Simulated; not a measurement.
Low-temperature mobility of a two-dimensional electron gas with static screening: one step, computed by a small program.

One subband is filled, the gas is degenerate and scatters at the Fermi circle; one permittivity serves on both sides of the interface. All formulas are in SI units, masses times m_0. Piezoelectric and polar phonons are left out, and n_s is taken as set by a gate, independent of N_i.

Problem. The integrands at a few angles. Form factors of a sheet of zero thickness: G(q) = 1, P(q) = exp(-q d). Dielectric function eps(q) = 1 + q_TF G(q)/q, with q = 2 k_F sin(theta/2). Roughness: <|U|^2> = (e F)^2 S(q), S = pi Delta^2 Lambda^2/(1 + q^2 Lambda^2/2)^(3/2). Remote charges: <|U|^2> = N_i [e^2 P(q)/(2 eps eps_0 q)]^2. The last two columns are (m/(pi hbar^3)) <|U|^2>/eps(q)^2.

Inputs (values chosen for the exercise, modelled on a GaN heterojunction):
```
quantity                                        value    unit
in-plane mass m                                 0.208     m_0
permittivity eps                                 9.68       -
roughness height Delta                           0.37      nm
correlation length Lambda                           2      nm
remote charge density N_i                     1.8e+12  1/cm^2
distance d of the charges from the interface       26      nm
temperature T                                      10       K
```

Wave function: ideal sheet. Roughness spectrum: exponential.

k_F = 0.1148681 1/nm

q_TF = 0.8121137 1/nm

effective field F = 0.03701276 MV/cm

Constants: m_0 = 9.1093837015e-31 kg; hbar = 1.054571817e-34 J s; e = 1.602176634e-19 C; eps_0 = 8.8541878128e-12 F/m.

Give: Integrands (1e9/(s rad)).

Solution.

Integrands (1e9/(s rad)):
```
theta (degrees)  q (1/nm)  G  eps(q)  roughness  remote charges
5                  0.0100  1   82.04      0.005       1.824e+04
15                 0.0300  1   28.08      0.039       6.155e+03
30                 0.0595  1   14.66      0.143       1.241e+03
60                 0.1149  1    8.07      0.459       6.151e+01
90                 0.1624  1    6.00      0.800       4.688e+00
135                0.2122  1    4.83      1.174       3.184e-01
180                0.2297  1    4.53      1.301       1.240e-01
```

Caution: k_B T exceeds a quarter of E_F, so scattering at the Fermi circle alone and zero-temperature screening are rough.

Run time: the run behind this took 0.01 s of wall time on one thread of Intel Xeon at 2.3 GHz. The host was shared, so the time is rough.
